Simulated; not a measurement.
Comparisons within one model: six-band k.p model of the valence band of a wurtzite crystal. A value that a table varies takes the place of the one given here.

At k = 0: E1 = D1c + D2c + Te + Le (pure HH); E2, E3 = Le + u +/- sqrt(u^2 + 2 D3c^2), u = (D1c - D2c + Te)/2, D1c = Dcr, D2c = D3c = Dso/3. The weight of LH in state 2 is fL = (E2 - Le)^2/((E2 - Le)^2 + 2 D3c^2). Relative strengths of transitions to the conduction band: for E perpendicular to c (TE) 1/2, fL/2, (1 - fL)/2; for E along c (TM) 0, 1 - fL, fL, with one momentum element for both directions.

Strain of a c-plane layer: exx = eyy = e_par, ezz = -2 (C13/C33) e_par; Le = D1 ezz + D2 (exx + eyy), Te = D3 ezz + D4 (exx + eyy).

Conduction edge: Ec = (top of the unstrained valence band) + Eg + (a1 + D1) ezz + (a2 + D2)(exx + eyy).
Constants: kB = 8.617333262e-05 eV/K.

Parameters, chosen for this exercise (near those of AlGaN; the results hold for these values, not for the real material):
- Dcr = -0.0689 eV (crystal-field splitting)
- Dso = 0.0189 eV (spin-orbit splitting)
- Eg = 4.95 eV (direct gap at Gamma from the top of the unstrained valence band)
- a1 = -4 eV (gap potential along c)
- a2 = -12.1 eV (gap potential in the plane)
- D1 = -10.61 eV
- D2 = 6.49 eV
- D3 = 8.16 eV
- D4 = -4.11 eV
- C13 = 103 GPa
- C33 = 390 GPa
- T = 100 K (temperature)
- e_par = 0.015 (exx = eyy of a c-plane layer)

## Strain and the order of the valence edges

Edges from the unstrained top. Degree of polarisation (TE - TM)/(TE + TM), each state weighted by exp(E/kT) alone (equal densities of states).

Results:

| e_par (%) | E1 (meV) | E2 (meV) | E3 (meV) | fL | lowest transition (eV) | polarisation |
|---|---|---|---|---|---|---|
| -1.20 | -136.3 | -147.8 | -225.1 | 0.987 | 5.1283 | 0.989 |
| -0.90 | -118.1 | -128.7 | -170.3 | 0.952 | 5.0997 | 0.950 |
| -0.60 | -100.0 | -103.6 | -121.5 | 0.499 | 5.0710 | 0.300 |
| -0.30 | -81.8 | -54.8 | -96.4 | 0.048 | 5.0153 | -0.901 |
| 0.00 | -63.6 | 0.0 | -77.3 | 0.013 | 4.9500 | -0.986 |
| 0.30 | -45.5 | 55.4 | -58.8 | 0.006 | 4.8841 | -0.994 |
| 0.60 | -27.3 | 111.0 | -40.4 | 0.003 | 4.8180 | -0.997 |
| 0.90 | -9.2 | 166.6 | -22.2 | 0.002 | 4.7518 | -0.998 |
| 1.20 | 9.0 | 222.3 | -3.9 | 0.002 | 4.6856 | -0.998 |

E1 = E2 requires Dcr + Te = 0, which here falls at e_par = -0.55 %, inside the sweep: state 1 is on top for smaller e_par and state 2 beyond. The polarisation goes from +0.99 to -1.00 and changes sign between -0.60 and -0.30 %; the lowest transition moves by -184 meV per 1 % on average.

## Crystal field against spin-orbit coupling

No strain; Dcr is varied.

Results:

| Dcr (meV) | Dcr/Dso | E1 (meV) | E2 (meV) | E3 (meV) | E1 - E2 (meV) | E1 - E3 (meV) | fL |
|---|---|---|---|---|---|---|---|
| -50.4 | -2.67 | -44.1 | 1.4 | -58.1 | -45.5 | 14.0 | 0.023 |
| -25.2 | -1.33 | -18.9 | 2.3 | -33.8 | -21.2 | 14.9 | 0.065 |
| -12.6 | -0.67 | -6.3 | 3.5 | -22.4 | -9.8 | 16.1 | 0.136 |
| -6.3 | -0.33 | 0.0 | 4.6 | -17.2 | -4.6 | 17.2 | 0.211 |
| 0.0 | 0.00 | 6.3 | 6.3 | -12.6 | 0.0 | 18.9 | 0.333 |
| 6.3 | 0.33 | 12.6 | 8.9 | -8.9 | 3.7 | 21.5 | 0.500 |
| 12.6 | 0.67 | 18.9 | 12.6 | -6.3 | 6.3 | 25.2 | 0.667 |
| 25.2 | 1.33 | 31.5 | 22.4 | -3.5 | 9.1 | 35.0 | 0.864 |
| 50.4 | 2.67 | 56.7 | 45.8 | -1.7 | 10.9 | 58.4 | 0.964 |

At Dcr = 0 the cubic pattern returns: E1 = E2, E3 lies Dso = 18.9 meV lower and fL = 0.333 (1/3). For large positive Dcr, E1 - E2 tends to 2 Dso/3 = 12.6 meV (last row 10.9) and state 2 turns LH-like; for negative Dcr state 2 rises to the top and turns CH-like (98 % in the first row). In every row the two splittings add up to Dcr + Dso and multiply to (2/3) Dcr Dso.

## What each parameter does

Splittings at k = 0 under the strain, fL and the lowest transition. Each row changes one parameter from the base and keeps the others.

Results:

| case | E1 - E2 (meV) | E1 - E3 (meV) | fL | lowest transition (eV) |
|---|---|---|---|---|
| base | -250.85 | 12.90 | 0.0011 | 4.6194 |
| D1 = -12.732 eV | -250.85 | 12.90 | 0.0011 | 4.6194 |
| C13 = 82.4 GPa | -237.94 | 12.92 | 0.0013 | 4.6131 |
| C33 = 312 GPa | -267.00 | 12.88 | 0.0010 | 4.6274 |
| Dcr = -0.08268 eV | -264.62 | 12.89 | 0.0010 | 4.6193 |
| a2 = -14.52 eV | -250.85 | 12.90 | 0.0011 | 4.5468 |
| e_par = 0.018 | -288.41 | 12.86 | 0.0009 | 4.5532 |
| D3 = 6.528 eV | -237.94 | 12.92 | 0.0013 | 4.6194 |
| Dso = 0.01512 eV | -252.01 | 10.27 | 0.0007 | 4.6192 |

The largest shifts from the base row, up to three for each result and ties (the steps differ in size, so this ranks the rows, not the parameters). E1 - E2 (meV): e_par -37.55, C33 -16.15, Dcr -13.77; unchanged at the printed digits by D1 and a2. E1 - E3 (meV): Dso -2.63, e_par -0.04, C33 -0.02, C13 +0.02, D3 +0.02; unchanged at the printed digits by D1 and a2. fL: Dso -0.0004, e_par -0.0003, C33 -0.0001, C13 +0.0001, D3 +0.0001, Dcr -0.0001; unchanged at the printed digits by D1 and a2. lowest transition (eV): a2 -0.0726, e_par -0.0662, C33 +0.0079; unchanged at the printed digits by D1 and D3. D1 and D2 shift all valence edges and the conduction edge alike, so they drop out of splittings and transitions.

Computed by a small Python program: `OMP_NUM_THREADS=1 python calculate.py 1051010 1051011 out.jsonl` (the numbers bound the seed that draws the inputs); one thread of a shared host (Intel(R) Xeon(R) Processor @ 2.30GHz), about 0.01 s for the whole set of steps.
